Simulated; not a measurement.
Inside a calculation: virtual-crystal alloy A(1-x)B(x) in sp3s* tight binding. Values are carried at full precision from step to step, so a last printed digit may differ when a step is redone from the rounded ones.

Virtual crystal: a(x) = (1 - x) aA + x aB (Vegard); the six levels are averaged linearly; the seven couplings follow Harrison's rule, V(x) a(x)^2 = (1 - x) V_A aA^2 + x V_B aB^2. No spin-orbit coupling and no disorder. Gaps are measured from the top of the valence band at Gamma; the Delta value is the minimum on (kx,0,0) for kx from 0.5 to 1.

Values chosen for the exercise (A near a published set for GaAs, B for GaP; such sets place X and L only to about 0.5 eV; not measured data):
- aA = 5.653 angstrom (lattice constant of A)
- aB = 5.449 angstrom (of B)
- pA = (-8.364, 1.045, -2.655, 3.684, 8.611, 6.761, -6.436, 1.959, 5.085, 4.483, 5.77, 4.857, 4.798) eV (order Esa, Epa, Esc, Epc, Exa, Exc, Vss, Vxx, Vxy, Vsapc, Vscpa, Vxapc, Vpaxc)
- pB = (-8.096, 1.128, -2.195, 4.106, 8.525, 7.166, -7.464, 2.146, 5.127, 4.278, 6.326, 4.655, 5.112) eV (the same for B)
- x = 0.18 (fraction of B)

## Parameters of the alloy

Form a(x) and the thirteen parameters.

a(x) = 5.6163 angstrom

parameters (eV): Esa -8.3158, Epa 1.0599, Esc -2.5722, Epc 3.7600, Exa 8.5955, Exc 6.8339, Vss -6.6114, Vxx 1.9911, Vxy 5.0931, Vsapc 4.4491, Vscpa 5.8653, Vxapc 4.8237, Vpaxc 4.8521

Against a plain linear average the 1/a^2 rule changes Vss by +9.6 meV and Vxy by +0.5 meV.

## Levels at Gamma

The parameters stand in the order Esa, Epa, Esc, Epc, Exa, Exc, Vss, Vxx, Vxy, Vsapc, Vscpa, Vxapc, Vpaxc. At k = 0 the s levels are the roots of [[Esa, Vss], [Vss, Esc]] and the p levels those of [[Epa, Vxx], [Vxx, Epc]]; the direct gap runs from the lower p root to the lower of the two upper roots.

s roots (eV): [-12.6522, 1.7642]

p roots (eV): [0.0044, 4.8155]

direct gap = 1.7599 eV

The lowest empty level at Gamma is s-like.

## The Hamiltonian at L

sp3s* tight binding, nearest neighbours only: anion (a) at 0, cation (c) at a/4 (1,1,1), orbitals s, px, py, pz, s* on each; k in units of 2 pi/a. With phases e_j = exp(i (pi/2) k.n_j) for n = (1,1,1), (1,-1,-1), (-1,1,-1), (-1,-1,1): g0 = (e1+e2+e3+e4)/4, g1 = (e1+e2-e3-e4)/4, g2 = (e1-e2+e3-e4)/4, g3 = (e1-e2-e3+e4)/4. The diagonal holds the levels Esa, Epa, Exa (s*) and Esc, Epc, Exc. Anion-cation block: <sa|sc> = Vss g0; <sa|xc> = Vsapc g1; <xa|sc> = -Vscpa g1; <xa|xc> = Vxx g0; <xa|yc> = <ya|xc> = Vxy g3, <xa|zc> = <za|xc> = Vxy g2, <ya|zc> = <za|yc> = Vxy g1; <s*a|xc> = Vxapc g1; <xa|s*c> = -Vpaxc g1; y and z take g2 and g3 in place of g1; s-s* and s*-s* vanish.

k = (1/2,1/2,1/2); parameters in the order Esa, Epa, Esc, Epc, Exa, Exc, Vss, Vxx, Vxy, Vsapc, Vscpa, Vxapc, Vpaxc.

g0, g1, g2, g3: [0.3536-0.3536i, -0.3536+0.3536i, -0.3536+0.3536i, -0.3536+0.3536i]

H (eV), rows sa, xa, ya, za, s*a, sc, xc, yc, zc, s*c and columns alike:
```
[[-8.3158, 0, 0, 0, 0, -2.3375+2.3375i, -1.5730+1.5730i, -1.5730+1.5730i, -1.5730+1.5730i, 0],
 [0, 1.0599, 0, 0, 0, 2.0737-2.0737i, 0.7039-0.7039i, -1.8007+1.8007i, -1.8007+1.8007i, 1.7155-1.7155i],
 [0, 0, 1.0599, 0, 0, 2.0737-2.0737i, -1.8007+1.8007i, 0.7039-0.7039i, -1.8007+1.8007i, 1.7155-1.7155i],
 [0, 0, 0, 1.0599, 0, 2.0737-2.0737i, -1.8007+1.8007i, -1.8007+1.8007i, 0.7039-0.7039i, 1.7155-1.7155i],
 [0, 0, 0, 0, 8.5955, 0, -1.7054+1.7054i, -1.7054+1.7054i, -1.7054+1.7054i, 0],
 [-2.3375-2.3375i, 2.0737+2.0737i, 2.0737+2.0737i, 2.0737+2.0737i, 0, -2.5722, 0, 0, 0, 0],
 [-1.5730-1.5730i, 0.7039+0.7039i, -1.8007-1.8007i, -1.8007-1.8007i, -1.7054-1.7054i, 0, 3.7600, 0, 0, 0],
 [-1.5730-1.5730i, -1.8007-1.8007i, 0.7039+0.7039i, -1.8007-1.8007i, -1.7054-1.7054i, 0, 0, 3.7600, 0, 0],
 [-1.5730-1.5730i, -1.8007-1.8007i, -1.8007-1.8007i, 0.7039+0.7039i, -1.7054-1.7054i, 0, 0, 0, 3.7600, 0],
 [0, 1.7155+1.7155i, 1.7155+1.7155i, 1.7155+1.7155i, 0, 0, 0, 0, 0, 6.8339]]
```

## Levels at L

Diagonalise H; four bands are filled. The top of the valence band is the lower p root at Gamma.

levels (eV): [-10.8391, -6.9630, -1.3807, -1.3807, 1.8109, 3.8723, 6.2006, 6.2006, 9.3946, 12.0856]

gap from the valence top to L = 1.8066 eV

## The three valleys

The same at Gamma, along Delta and at L.

gaps (eV): Gamma 1.7599, Delta 2.0831, L 1.8066

position of the Delta minimum = 1.000 2 pi/a

In this model the alloy is direct, with its lowest valley at Gamma and the next 47 meV above. So small a spacing lies within the error of the model, so its order says little about the real alloy. The bowing from disorder and bond relaxation, left out here, lowers real gaps, by tenths of an eV in badly matched pairs.

## Checks

- Direct gap from the blocks against the full matrix: both 1.75986.

Run: a small program, `OMP_NUM_THREADS=1 python calculate.py 1480763 1480764 out.jsonl`; Intel(R) Xeon(R) Processor @ 2.30GHz, one thread, shared host; about 0.1 s of CPU time with all checks.
